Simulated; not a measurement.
# Changing the junction voltage V

Model: current of a Schottky diode by thermionic-emission-diffusion theory, and its read-back from I-V-T and C-V data. Computed by a small Python program. Command: `OMP_NUM_THREADS=1 python calculate.py 3003426 3003427 out.jsonl schottky sweep`. One thread of a shared host (Intel(R) Xeon(R) Processor @ 2.30GHz), about 0.01 s of CPU time with the checks.

Full ionisation, no tunnelling, no recombination current. V is the voltage across the junction itself, forward positive.

Inputs (values chosen for the exercise, modelled on n-type GaAs): Richardson constant A* = 7.89 A/(cm^2 K^2); effective density of states at 300 K, N_c = 4.5e+17 1/cm^3; permittivity eps = 12.9; mobility mu = 6900 cm^2/(V s); barrier without image force phi_0 = 0.797 eV; doping N = 5.8e+16 1/cm^3; series resistance R_s = 0.99 milliohm cm^2; temperature T = 250 K.

Barrier: uniform.

Constants: k_B = 8.617333262e-05 eV/K; e = 1.602176634e-19 C; eps_0 = 8.8541878128e-12 F/m.

Method:
- N_c(T) = N_c (T/300 K)^(3/2); V_bi = phi_0 - (k_B T/e) ln(N_c(T)/N); surface field F = sqrt(2 e N (V_bi - V - k_B T/e)/(eps eps_0)); image lowering d_phi = sqrt(e F/(4 pi eps eps_0)); effective barrier phi = phi_0 - d_phi.
- Collection velocity v_R = A* T^2/(e N_c(T)); diffusion velocity v_D = mu F; J = e N_c(T) v_R/(1 + v_R/v_D) exp(-phi/k_B T) [exp(e V/k_B T) - 1].
- Terminal voltage V + J R_s.
- Ideality n = (e/k_B T)/(d ln J/dV) by a central difference of +/- 1 mV; J_0 = J exp(-e V/(n k_B T)); apparent barrier phi_IV = k_B T ln(A* T^2/J_0); a C-V plot gives phi_CV = phi_0, the mean without lowering.

One run for each value:
```
junction voltage V (V)  current density J (A/cm^2)  ideality factor n  image lowering (meV)  terminal voltage (V)
0.15                                    2.0406e-07             1.0135                33.032               0.15000
0.22                                    5.0131e-06             1.0160                32.000               0.22000
0.29                                    1.2240e-04             1.0179                30.858               0.29000
0.36                                    2.9676e-03             1.0205                29.572               0.36000
0.43                                    7.1279e-02             1.0241                28.093               0.43007
0.50                                    1.6887e+00             1.0295                26.334               0.50167
0.57                                    3.9134e+01             1.0391                24.130               0.60874
```

What does the table show?

Over the rows, current density J (A/cm^2) rises from 2.04e-7 to 39.1 (exponent d ln y / d ln x 8.4 between the first rows and 24 between the last); ideality factor n rises from 1.01 to 1.04 (exponent d ln y / d ln x 0.0063 between the first rows and 0.071 between the last); image lowering (meV) falls from 33.0 to 24.1 (exponent d ln y / d ln x -0.083 between the first rows and -0.67 between the last).  Left out: 0.640 (the bias is too near flat band).
